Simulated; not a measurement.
Sublimation growth of silicon carbide: vapour species, transport through an inert gas, growth rate and heat balance: one step, computed by a small program. Command: `OMP_NUM_THREADS=1 python calculate.py 3121402 3121403 out.jsonl pvt walk`. One thread of a shared host (Intel(R) Xeon(R) Processor @ 2.30GHz), about 0.01 s of CPU time with the checks.

One-dimensional transport from source to seed; both surfaces are in equilibrium with SiC and carbon. Silicon is in excess in the vapour, so the carbon flux sets the growth. Molar volume of SiC 12.47 cm^3/mol; masses 28.09, 68.18 and 52.11 g/mol for Si, Si2C and SiC2.

Problem. Vapour at seed and source. log10(p_i/Pa) = A_i - B_i/T. Si/C = (p_Si + 2 p_Si2C + p_SiC2)/(p_Si2C + 2 p_SiC2); the carbon carried is p_Si2C + 2 p_SiC2.

Inputs (values chosen for the exercise, of the order of those over SiC in contact with graphite): A(Si) = 12.82; B(Si) = 27450 K; A(Si2C) = 14.94; B(Si2C) = 34150 K; A(SiC2) = 15.1; B(SiC2) = 34030 K; seed temperature T = 2320 K; source less seed temperature = 19 K.

Give: pressures at the seed; pressures at the source; Si/C in the vapour at the seed; total at the source; ratio of carbon carried, source over seed.

Solution.

pressures at the seed (Pa): Si 9.730, Si2C 1.660, SiC2 2.703

pressures at the source (Pa): Si 12.14, Si2C 2.19, SiC2 3.56

Si/C in the vapour at the seed = 2.229

total at the source = 17.88 Pa

ratio of carbon carried, source over seed = 1.316

Si is the main species at the seed.
